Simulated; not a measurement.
Low-temperature mobility of a two-dimensional electron gas with static screening: one step, computed by a small program. Command: `OMP_NUM_THREADS=1 python calculate.py 3008081 3008082 out.jsonl twodeg walk`. One thread of a shared host (Intel(R) Xeon(R) Processor @ 2.30GHz), about 0.01 s of CPU time with the checks.

One subband is filled, the gas is degenerate and scatters at the Fermi circle; one permittivity serves on both sides of the interface. All formulas are in SI units, masses times m_0. Piezoelectric and polar phonons are left out, and n_s is taken as set by a gate, independent of N_i.

Problem. Remote charges. Form factors of a sheet of zero thickness: G(q) = 1, P(q) = exp(-q d). Dielectric function eps(q) = 1 + q_TF G(q)/q, with q = 2 k_F sin(theta/2). Remote charges: <|U|^2> = N_i [e^2 P(q)/(2 eps eps_0 q)]^2. 1/tau_t = (m/(pi hbar^3)) int_0^pi (1 - cos theta) <|U|^2>/eps(q)^2 dtheta; the quantum rate 1/tau_q drops the factor (1 - cos theta); 200 Gauss-Legendre points in s with theta = pi s^2, s from 0 to 1; mu = e tau_t/m.

Inputs (values chosen for the exercise, modelled on a ZnO heterojunction):

| quantity | value | unit |
|---|---|---|
| in-plane mass m | 0.29 | m_0 |
| permittivity eps | 8.42 | - |
| roughness height Delta | 0.72 | nm |
| correlation length Lambda | 12 | nm |
| remote charge density N_i | 1.2e+11 | 1/cm^2 |
| distance d of the charges from the interface | 36 | nm |

Wave function: ideal sheet. Roughness spectrum: Gaussian.

k_F = 0.6241454 1/nm

q_TF = 1.301712 1/nm

effective field F = 0.6786748 MV/cm

Constants: m_0 = 9.1093837015e-31 kg; hbar = 1.054571817e-34 J s; e = 1.602176634e-19 C; eps_0 = 8.8541878128e-12 F/m.

Give: tau_t, charges; tau_q, charges; remote-charge mobility; tau_t/tau_q, charges.

Solution.

tau_t, charges = 64119 ps

tau_q, charges = 30.488 ps

remote-charge mobility = 3.8887e+08 cm^2/(V s)

tau_t/tau_q, charges = 2103.1
